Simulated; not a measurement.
Monte Carlo simulation of one carrier in a uniform electric field: one step, computed by a small program. Command: `OMP_NUM_THREADS=1 python calculate.py 3018381 3018382 out.jsonl mcfl walk`. One thread of a shared host (Intel(R) Xeon(R) Processor @ 2.30GHz), about 3 s of CPU time with the checks.

The force e F acts along +z. Flights end at the constant total rate Gamma; the part of Gamma that the real rates do not fill is self-scattering, which leaves k unchanged. One valley, no impurities and no intervalley scattering.

Problem. Scattering event 2. Kane band: hbar^2 k^2/(2 m) = E (1 + alpha E), speed v = hbar k/(m (1 + 2 alpha E)), states per spin, volume and energy g(E) = m k (1 + 2 alpha E)/(2 pi^2 hbar^2); overlap factors are set to 1. Masses are multiplied by m_0 and all formulas are in SI units. Phonon occupation N_q = 1/(exp(hbar w/(k_B T)) - 1). Acoustic deformation potential (elastic, equipartition, absorption and emission together): 1/tau = 2 pi k_B T D_A^2 g(E)/(hbar rho v_l^2). Polar optical, unscreened: W = e^2 w (1/eps_inf - 1/eps_s) m (1 + 2 alpha E') ln|(k + k')/(k - k')| / (4 pi eps_0 hbar^2 k), times N_q for absorption (E' = E + hbar w) and N_q + 1 for emission (E' = E - hbar w > 0), with alpha = 0 for a parabolic band; mean cosine of the angle <cos> = (k^2 + k'^2)/(2 k k') - 1/ln|(k + k')/(k - k')|. Choice: with cumulative rates in the order acoustic, absorption, emission, the process is the first whose sum exceeds r2 Gamma; if none, self-scattering. Final state: E' = E, E + hbar w or E - hbar w gives k'. Isotropic processes: cos(theta) = 1 - 2 r3 from the z axis, phi = 2 pi r4, k' (sin theta cos phi, sin theta sin phi, cos theta). Polar processes: cos(b) = [1 + xi - (1 + 2 xi)^r3]/xi, xi = 2 k k'/(k - k')^2, b from the old direction n; new direction cos b n + sin b (cos phi e1 + sin phi e2), e1 = (z x n)/|z x n|, e2 = n x e1. Use row 2 of the random numbers.

Inputs (values chosen for the exercise, modelled on ZnO):
```
quantity                             value    unit
effective mass m                     0.269     m_0
non-parabolicity alpha                0.15    1/eV
static permittivity eps_s              8.1       -
high-frequency permittivity eps_inf    3.7       -
density rho                           5610  kg/m^3
sound velocity v_l                    6590     m/s
acoustic deformation potential D_A     7.8      eV
optical phonon energy hbar w          71.5     meV
lattice temperature T                  300       K
```

Crystal: polar. Band: Kane.

k at the end of the flight (1/nm): 0.5259143  0.5748265  0.0690287

Random numbers (0.02 to 0.98, from up to 60 sets tried for early real events), one row a flight:
```
       r1      r2      r3      r4
1  0.9607  0.0277  0.9149  0.7168
2  0.7570  0.2317  0.5294  0.9202
3  0.3577  0.6883  0.8929  0.2754
4  0.1743  0.0469  0.4256  0.6871
5  0.0701  0.1768  0.6870  0.6123
6  0.5508  0.2331  0.7412  0.6759
7  0.8311  0.0556  0.2482  0.5455
```

Gamma = 188.5069 1e12/s

Constants: hbar = 1.054571817e-34 J s; m_0 = 9.1093837015e-31 kg; e = 1.602176634e-19 C; k_B = 1.380649e-23 J/K; hbar = 6.582119569e-16 eV s; eps_0 = 8.8541878128e-12 F/m; k_B = 8.617333262e-05 eV/K.

Give: cumulative rates; r2 Gamma; process chosen; k after event 2, the start of the next flight.

Solution.

cumulative rates (1e12/s): acoustic 1.4, absorption 15.1, emission 110.0

r2 Gamma = 43.68 1e12/s

Process chosen: emission

k after event 2, the start of the next flight (1/nm): -0.1086  0.2651  -0.1317
